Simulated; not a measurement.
Worked calculation: sublimation growth of silicon carbide: vapour species, transport through an inert gas, growth rate and heat balance. Computed by a small Python program that keeps every step. Command: `OMP_NUM_THREADS=1 python calculate.py 3120399 3120400 out.jsonl pvt walk`. One thread of a shared host (Intel(R) Xeon(R) Processor @ 2.30GHz), about 0.01 s of CPU time with the checks. Intermediate numbers are printed to about 6 digits and carried at full precision; extremes and crossings named in words are read from the listed rows.

One-dimensional transport from source to seed; both surfaces are in equilibrium with SiC and carbon. Silicon is in excess in the vapour, so the carbon flux sets the growth. Molar volume of SiC 12.47 cm^3/mol; masses 28.09, 68.18 and 52.11 g/mol for Si, Si2C and SiC2.

Inputs (values chosen for the exercise, of the order of those over SiC in contact with graphite):

| quantity | value | unit |
|---|---|---|
| A(Si) | 12.8 | - |
| B(Si) | 27450 | K |
| A(Si2C) | 14.85 | - |
| B(Si2C) | 34140 | K |
| A(SiC2) | 15.05 | - |
| B(SiC2) | 34090 | K |
| seed temperature T | 2400 | K |
| source less seed temperature | 37 | K |
| gap L | 4.8 | cm |
| inert gas pressure p | 16000 | Pa |
| diffusivity at 273 K and 1e5 Pa | 0.14 | cm^2/s |
| temperature exponent of D | 1.8 | - |
| sticking coefficient alpha | 1 | - |
| thermal conductivity of the crystal | 0.24 | W/(cm K) |
| heat released per mole of SiC | 577 | kJ/mol |
| boule length | 3.6 | cm |

Constants: k_B = 1.380649e-23 J/K; u = 1.6605390666e-27 kg; N_A = 6.02214076e+23 1/mol.

## Vapour at seed and source

log10(p_i/Pa) = A_i - B_i/T. Si/C = (p_Si + 2 p_Si2C + p_SiC2)/(p_Si2C + 2 p_SiC2); the carbon carried is p_Si2C + 2 p_SiC2.

pressures at the seed (Pa): Si 23.0409, Si2C 4.2170, SiC2 7.0119

pressures at the source (Pa): Si 34.3677, Si2C 6.9338, SiC2 11.5210

Si/C in the vapour at the seed = 2.10994

total at the source = 52.8225 Pa

ratio of carbon carried, source over seed = 1.64335

Si is the main species at the seed.

## Transport and growth rate

D = D0 (T_m/273)^n (1e5/p) at the mean temperature T_m. Flux of species i: J_i = (p_source - p_seed)/(R_d + R_i), R_d = k_B T_m L/D, R_i = 2 sqrt(2 pi m_i k_B T_m)/alpha for the two surfaces. Growth rate = (J_Si2C + 2 J_SiC2) V_m/N_A. Excess silicon = (J_Si + 2 J_Si2C + J_SiC2)/(J_Si2C + 2 J_SiC2) - 1.

D = 44.3913 cm^2/s

R_d/R_i for SiC2 = 1339.84

fluxes (1/(cm^2 s)): Si 3.13543e+15, Si2C 7.51836e+14, SiC2 1.24795e+15

growth rate = 0.00242102 mm/h

excess silicon per SiC grown = 0.812668

time for the boule at this rate = 14869.8 h

Diffusion through the gas limits the rate. These fluxes carry 0.81 silicon atoms per SiC beyond what growth needs; they must escape or react with the walls, and the source is left rich in carbon.

## Self-heating of the growth face

The heat of growth q = rate x heat/V_m must flow back through the boule and raises its face by q h/k. With the back of the boule held at T, the face sits at T + x where x = q(T + x, dT - x) h/k; other heat flows are left out.

heat of growth at the first rate = 0.00311175 W/cm^2

rise of the face x = 0.0466304 K

rate with self-heating = 0.00241864 mm/h

loss of rate = 0.0980679 %

## Pressure as the throttle

The formulas are those given above.

Against the inert gas pressure:

| p (Pa) | D (cm^2/s) | R_d/R_i for SiC2 | rate (mm/h) |
|---|---|---|---|
| 10 | 7.10261e+04 | 8.37399e-01 | 1.73708e+00 |
| 30 | 2.36754e+04 | 2.51220e+00 | 9.15866e-01 |
| 100 | 7.10261e+03 | 8.37399e+00 | 3.45095e-01 |
| 300 | 2.36754e+03 | 2.51220e+01 | 1.24116e-01 |
| 1000 | 7.10261e+02 | 8.37399e+01 | 3.82936e-02 |
| 3000 | 2.36754e+02 | 2.51220e+02 | 1.28691e-02 |
| 10000 | 7.10261e+01 | 8.37399e+02 | 3.87183e-03 |
| 30000 | 2.36754e+01 | 2.51220e+03 | 1.29167e-03 |
| 80000 | 8.87827e+00 | 6.69920e+03 | 4.84502e-04 |

The exponent d ln(rate)/d ln p is -0.58 between the first rows and -1.00 between the last; R_d equals R_i at p = 12 Pa. At 8e4 Pa the rate is 0.013 of that at 1000 Pa, which is why a high pressure can hold growth back during heat-up. Rows with p below a few times 53 Pa, the vapour pressure of the source, are outside the dilute model.

Checks made by the program: small-dT limit of the rate against the derivative of the pressures (relative difference 6e-06).
